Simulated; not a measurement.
Changing the temperature T: Ellingham lines: oxide stability, oxygen pressures, gas ratios and reactions at interfaces. Computed by a small Python program. Command: `OMP_NUM_THREADS=1 python calculate.py 3002129 3002130 out.jsonl elling sweep`. One thread of a shared host (Intel(R) Xeon(R) Processor @ 2.30GHz), about 0.01 s of CPU time with the checks.

dG = dH - T dS with constant dH and dS, pure solids at unit activity unless said otherwise, pressures in bar. The gas reaction is 2 CO + O2 -> 2 CO2. Melting, changes of phase, lower oxides and carbides, which would bend or add lines, are left out.

Inputs (values chosen for the exercise, modelled on Al2O3 (oxide 1) and SiO2 (oxide 2)):
```
quantity,value,unit
dH of oxide 1,-1110,kJ/mol O2
dS of oxide 1,-205,J/(mol K)
dH of oxide 2,-904,kJ/mol O2
dS of oxide 2,-179,J/(mol K)
dH of the gas reaction,-565,kJ/mol O2
dS of the gas reaction,-174,J/(mol K)
"metal atoms per O2 in oxide 1, n",1.333333,-
activity of metal 1 in an alloy,0.032,-
"gas ratio supplied, reducing over oxidising",3400,-
dH of 2 C + O2 -> 2 CO,-223,kJ/mol O2
dS of 2 C + O2 -> 2 CO,175,J/(mol K)
```

Reactions per mole of O2: 4/3 Al + O2 -> oxide 1; Si + O2 -> oxide 2. Gas buffer: CO/CO2.

Constants: R = 8.314462618 J/(mol K).

Method:
- dG = dH - T dS; metal and oxide coexist at log10 p(O2) = dG/(R T ln 10).
- Metal 2 + oxide 1 -> metal 1 + oxide 2 has dG_x = dG_2 - dG_1 per mole of O2 moved. With metal 1 dissolved at activity a the reaction gains n R T ln a; it is at equilibrium for log10 a* = -dG_x/(n R T ln 10). The lines cross at T_x = (dH_2 - dH_1)/(dS_2 - dS_1).
- log10 p(O2) of the gas = dG_gas/(R T ln 10) - 2 log10(ratio); an oxide is in equilibrium with the ratio log10 r* = (dG_gas - dG_oxide)/(2 R T ln 10).
- With r* the gas ratio in equilibrium with oxide 1 (a higher ratio reduces it), r* = ratio at T_r = (dH_gas - dH_1)/(dS_gas - dS_1 + 2 R ln ratio), given only if between 300 and 2500 K. Carbon reduces oxide 1 at 1 bar of CO above T_C = (dH_C - dH_1)/(dS_C - dS_1); log10 p(CO) at T = (dG_1 - dG_C)/(2 R T ln 10).

One run for each value:
```
temperature T (K),log10 p(O2) of oxide 1,log10 p(O2) of oxide 2,log10 p(O2) of the gas,log10 r* of oxide 1,log10 a*,log10 p(CO)
500,-105.25,-85.089,-56.998,27.658,-15.122,-36.407
638,-80.17,-64.661,-44.231,21.500,-11.630,-26.385
775,-64.10,-51.578,-36.054,17.556,-9.394,-19.967
912,-52.87,-42.426,-30.334,14.797,-7.830,-15.477
1050,-44.51,-35.621,-26.081,12.746,-6.667,-12.138
1190,-38.01,-30.330,-22.774,11.151,-5.763,-9.543
1320,-33.22,-26.422,-20.332,9.973,-5.095,-7.625
1460,-29.00,-22.992,-18.188,8.939,-4.509,-5.942
1600,-25.53,-20.162,-16.419,8.086,-4.025,-4.554
```

Describe and explain the trends.

Over the rows, log10 p(O2) of oxide 1 rises from -105 to -25.5; log10 p(O2) of oxide 2 rises from -85.1 to -20.2; log10 p(O2) of the gas rises from -57.0 to -16.4. Against 1/T, log10 p(O2) of oxide 1 is a straight line of slope dH/(R ln 10) = -57980 K.

Caution (rows 500, 638, 775, 912, 1050, 1190, 1320, 1460): at 1 bar of CO this gas lies below the carbon line and would drop soot, so the ratio cannot be held. Caution (all rows): T_C lies far above the range where constant dH and dS hold.

Extremes, crossings and ranges named in words are read from the listed rows.
